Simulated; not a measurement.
# Changing the anneal (peak) temperature T

Model: transient enhanced diffusion after implantation: plus-n interstitials, dissolving clusters and loss to the surface. Computed by a small Python program. Command: `OMP_NUM_THREADS=1 python calculate.py 3025590 3025591 out.jsonl ted sweep`. One thread of a shared host (Intel(R) Xeon(R) Processor @ 2.30GHz), about 0.01 s of CPU time with the checks.

The implant leaves n Q interstitials in clusters at depth R_p. While clusters last they hold the free interstitials at a supersaturation S = C_I/C_I*; interstitials drain to the surface, and the part f_I of the dopant diffusion that uses interstitials speeds up in proportion to S.

Inputs (values chosen for the exercise, modelled on indium in silicon):
```
quantity                                        value      unit
dopant prefactor D0                             0.783    cm^2/s
dopant activation energy E                       3.57        eV
interstitial share f_I of the diffusion           0.8         -
prefactor of D_I C_I*                         1.4e+26  1/(cm s)
activation energy of D_I C_I*                    4.96        eV
prefactor S0 of the supersaturation           0.00016         -
energy E_S of the supersaturation                1.47        eV
implant dose Q                                2.7e+13    1/cm^2
interstitials kept per ion n                        2         -
depth of the damage R_p                           8.8        nm
surface recombination length L_s                   11        nm
starting width of the dopant profile sigma_0       21        nm
hold time t                                       360         s
```

Anneal: isothermal.

Constants: k_B = 8.617333262e-05 eV/K.

Method:
- D* = D0 exp(-E/(k_B T)); D_I C_I* = P0 exp(-E_I/(k_B T)); S = 1 + S0 exp(E_S/(k_B T)); flux to the surface J = D_I C_I* (S - 1)/(R_p + L_s); D/D* = f_I S + (1 - f_I)/S, taking vacancies as depleted to 1/S. 1 nm = 1e-7 cm.
- Temperatures in kelvin are T(C) + 273.15.
- Isothermal: T is constant for the time t. Integrate dN/dt = -J while N > 0 from N = n Q, and d(Dt)/dt = D* (D/D*) while N > 0, D* afterwards; sigma^2 = sigma_0^2 + 2 (Dt).

One run for each value; columns: (1) anneal (peak) temperature T (C); (2) budget (Dt) with the transient (cm^2); (3) budget without it (cm^2); (4) final width sigma (nm); (5) share of interstitials left:
```
(1)         (2)        (3)    (4)     (5)
700   4.806e-13  9.155e-17  23.18  0.9364
750   1.634e-12  7.331e-16  27.71  0.5140
800   1.617e-12  4.836e-15  27.65  0.0000
850   8.526e-13  2.697e-14  24.73  0.0000
900   5.774e-13  1.299e-13  23.59  0.0000
1000  2.232e-12  2.081e-12  29.79  0.0000
1050  7.209e-12  7.115e-12  43.39  0.0000
1100  2.231e-11  2.225e-11  70.02  0.0000
```

Give the missing row, anneal (peak) temperature T (C) = 950.

Computed row; columns: (1) anneal (peak) temperature T (C); (2) budget (Dt) with the transient (cm^2); (3) budget without it (cm^2); (4) final width sigma (nm); (5) share of interstitials left:
```
(1)        (2)        (3)    (4)     (5)
950  8.051e-13  5.502e-13  24.54  0.0000
```

Interpolating between the two neighbouring rows (linearly) misses most in budget without it (cm^2), by 100 %. Over the rows, budget (Dt) with the transient (cm^2) lies between 4.81e-13 and 2.23e-11 without a single trend; budget without it (cm^2) rises from 9.15e-17 to 2.23e-11; final width sigma (nm) lies between 23.2 and 70.0 without a single trend. The ratio of the budgets falls from 5250 to 1.00. The budget passes a maximum: below it the clusters outlast the anneal, above it they are gone sooner and at a higher T, where each interstitial moves the dopant less (E is below E_I); at the highest T the equilibrium part takes over and the budget can rise again.

Caution (all rows): a constant S is a simplification: real clusters ripen, so S falls during the anneal; extrinsic diffusion, dopant clustering and the effect of the surface on the dopant profile are ignored.

Extremes, crossings and ranges named in words are read from the listed rows.
